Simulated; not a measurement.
A single thermoelectric leg as a cooler, constant properties: cooling against current.

One leg between Th and Tc = Th - dT, with R = (l/sg + 2 rc)/A and K = ka A/l. Half of the Joule heat, contacts included, reaches each end.

Qc = S Tc I - I^2 R/2 - K dT, power W = S dT I + I^2 R, COP = Qc/W. Qc is largest at I_q = S Tc/R, and COP at I_c = S dT/(R (Mz - 1)), Mz = sqrt(1 + Z (Th + Tc)/2), where COP = (Tc/dT)(Mz - Th/Tc)/(Mz + 1).

Parameters, values chosen for the exercise: size of the Seebeck coefficient S = 195 uV/K; electrical conductivity sg = 700 S/cm; thermal conductivity ka = 2.69 W/(m K); leg length l = 1.6 mm; leg area A = 1.4 mm^2; hot-side temperature Th = 325 K; resistivity of each of the two contacts rc = 8e-6 ohm cm^2; temperature difference dT = 18 K.

Result of one run:

| I (A) | Qc (mW) | W (mW) | COP |
|---|---|---|---|
| 5.83 | 9.763 | 614.2 | 0.01589 |

What becomes of these results when the current I is changed from 5.83 to 1.38 A, all else the same?

Result of the changed run:

| I (A) | Qc (mW) | W (mW) | COP |
|---|---|---|---|
| 1.38 | 23.61 | 38.11 | 0.6195 |

The whole series:

| I (A) | Qc (mW) | W (mW) | COP |
|---|---|---|---|
| 0.274 | -26.62 | 2.273 | -11.71 |
| 0.829 | 1.258 | 14.92 | 0.08432 |
| 1.38 | 23.61 | 38.11 | 0.6195 |
| 1.94 | 40.90 | 72.56 | 0.5636 |
| 2.49 | 52.54 | 117.1 | 0.4489 |
| 3.05 | 58.97 | 173.2 | 0.3404 |
| 3.61 | 59.91 | 240.3 | 0.2493 |
| 4.16 | 55.51 | 316.9 | 0.1752 |
| 4.72 | 45.60 | 405.8 | 0.1124 |
| 5.27 | 30.53 | 503.7 | 0.06062 |
| 5.83 | 9.763 | 614.2 | 0.01589 |

Qc goes from -26.6 through a maximum of 59.9 (at I = 3.61 A among the rows listed) to 9.76 mW, and the COP goes from -11.7 through a maximum of 0.620 (at I = 1.38 A among the rows listed) to 0.0159. The exact optima are I_q = 3.43 A and I_c = 1.47 A: Peltier cooling grows as I and Joule heat as I^2. A negative Qc means that the leg heats the cold side.

Computed by a small program: `OMP_NUM_THREADS=1 python calculate.py 2800021 2800022 out.jsonl`, one thread of a shared Intel Xeon 2.30GHz, about 0.01 s for the whole run.
